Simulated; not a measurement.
Inside a calculation. Model: delta-doped HEMT, charge control.

Computed by a small program: `OMP_NUM_THREADS=1 python calculate.py 2180124 2180125 out.jsonl`, one thread of a shared Intel Xeon 2.30GHz, about 0.01 s for the whole run. Printed values are rounded.

A two-dimensional electron gas of density ns under a barrier. EF and the subbands are counted from the conduction-band edge of the channel at the interface. Two subbands of a triangular well with an infinite wall, parabolic band, no carriers in the barrier.

Values chosen for this exercise; material values close to those of AlGaAs on InGaAs: temperature T = 300 K; barrier thickness from gate to channel d = 23 nm; undoped spacer next to the channel ds = 2.8 nm; electron mass in the channel me = 0.0581 m0; relative permittivity of the channel ec = 13.5; relative permittivity of the barrier ebr = 12.5; barrier height of the gate phiB = 0.988 eV; conduction-band offset dEc = 0.324 eV; sheet density of the donor plane at ds from the channel ND = 1.9e12 cm^-2; share of ns that counts in the confining field eta = 0.75; depletion charge of the buffer Nb = 0 cm^-2; gate voltage Vg = 0.36 V.

Constants: q = 1.602176634e-19 C, kB = 1.380649e-23 J/K, hbar = 1.054571817e-34 J s, m0 = 9.1093837015e-31 kg, Vt = kB T/q, eps0 = 8.8541878128e-14 F/cm where lengths are in cm, hbar^2/(2 m0) = 0.0380998212 eV nm^2. Results are converted to the units shown.

## Barrier and off voltage

Fully depleted barrier with eb = ebr: Vp = q ND (d - ds)/(eps0 eb); donors per area ND; Voff = phiB - dEc - Vp.

Vp = 0.5555928 V
donors per area = 1.9e12 cm^-2
eb = 12.5
Voff = 0.1084072 V

## Starting value

ns = 4.5e11 cm^-2, about 0.6 of eps0 eb (Vg - Voff)/(q d).

ns at the start = 4.5e11 cm^-2

## Iteration 1: new ns

F = q (eta ns + Nb)/(eps0 ec) in eV/nm; E_k = a_k (C F^2/me)^(1/3), a_0 = 2.338107, a_1 = 4.087949, C = hbar^2/(2 m0); D = me m0 q/(pi hbar^2); ns = D Vt [ln(1 + exp((EF - E_0)/Vt)) + ln(1 + exp((EF - E_1)/Vt))], which gives EF = E_0 + Vt ln{2 s/[(1 + u) + sqrt((1 + u)^2 + 4 u s)]} with s = exp(ns/(D Vt)) - 1, u = exp((E_0 - E_1)/Vt). Newton: g = ns + Nb - eps0 eb (Vg - Voff - EF)/(q d), ns(new) = ns - g/(1 + (eps0 eb/(q d)) dEF/dns), the derivative by central differences over +/- 0.01 % of ns.

E_0 = 0.05556242 eV
E_1 = 0.09714540 eV
EF = 0.04893586 eV
dEF/dns = 0.1690359 eV per 1e12 cm^-2
ns after iteration 1 = 5.552405e11 cm^-2

## Iteration 2: new ns

As before.

E_0 = 0.06391855 eV
E_1 = 0.1117553 eV
EF = 0.06574380 eV
dEF/dns = 0.1515111 eV per 1e12 cm^-2
ns after iteration 2 = 5.572664e11 cm^-2

## Iteration 3: new ns

As before.

E_0 = 0.06407394 eV
E_1 = 0.1120269 eV
EF = 0.06605047 eV
dEF/dns = 0.1512338 eV per 1e12 cm^-2
ns after iteration 3 = 5.572670e11 cm^-2

## Course of the iteration

Stop when the step is below 1e-10 of the value, or after 30 iterations.

Course of the iteration:
```
iteration	ns before the step (cm^-2)	step (cm^-2)
1	4.5e11	1.05e11
2	5.552405e11	2.03e9
3	5.572664e11	5.81e5
4	5.572670e11	0.0479
```

Converged in 4 iterations.

## Fermi level, second subband and capacitance

converged ns = 5.572670e11 cm^-2

F = q (eta ns + Nb)/(eps0 ec) in eV/nm; E_k = a_k (C F^2/me)^(1/3), a_0 = 2.338107, a_1 = 4.087949, C = hbar^2/(2 m0); D = me m0 q/(pi hbar^2); ns = D Vt [ln(1 + exp((EF - E_0)/Vt)) + ln(1 + exp((EF - E_1)/Vt))], which gives EF = E_0 + Vt ln{2 s/[(1 + u) + sqrt((1 + u)^2 + 4 u s)]} with s = exp(ns/(D Vt)) - 1, u = exp((E_0 - E_1)/Vt). Gate capacitance C = q dns/dVg = eps0 eb/(d + dd), dd = (eps0 eb/q) dEF/dns. dEF/dns by central differences over +/- 0.01 % of ns.

EF = 0.06605056 eV
share of the second subband = 17.57132 %
dd = 10.44713 nm
C = 0.3309024 uF/cm^2

The rise of EF with ns acts as 10.4 nm of extra barrier, 45.4 % of d. EF is 0.20 of the band offset dEc.
